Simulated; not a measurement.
Sublimation growth of silicon carbide: vapour species, transport through an inert gas, growth rate and heat balance: one step, computed by a small program.

One-dimensional transport from source to seed; both surfaces are in equilibrium with SiC and carbon. Silicon is in excess in the vapour, so the carbon flux sets the growth. Molar volume of SiC 12.47 cm^3/mol; masses 28.09, 68.18 and 52.11 g/mol for Si, Si2C and SiC2.

Problem. Vapour at seed and source. log10(p_i/Pa) = A_i - B_i/T. Si/C = (p_Si + 2 p_Si2C + p_SiC2)/(p_Si2C + 2 p_SiC2); the carbon carried is p_Si2C + 2 p_SiC2.

Inputs (values chosen for the exercise, of the order of those over SiC in contact with graphite): A(Si) = 12.84; B(Si) = 27520 K; A(Si2C) = 14.86; B(Si2C) = 34200 K; A(SiC2) = 15.15; B(SiC2) = 34140 K; seed temperature T = 2410 K; source less seed temperature = 130 K.

Give: pressures at the seed; pressures at the source; Si/C in the vapour at the seed; total at the source; ratio of carbon carried, source over seed.

Solution.

pressures at the seed (Pa): Si 26.36, Si2C 4.67, SiC2 9.64

pressures at the source (Pa): Si 101.2, Si2C 24.9, SiC2 51.2

Si/C in the vapour at the seed = 1.893

total at the source = 177.3 Pa

ratio of carbon carried, source over seed = 5.312

Si is the main species at the seed.
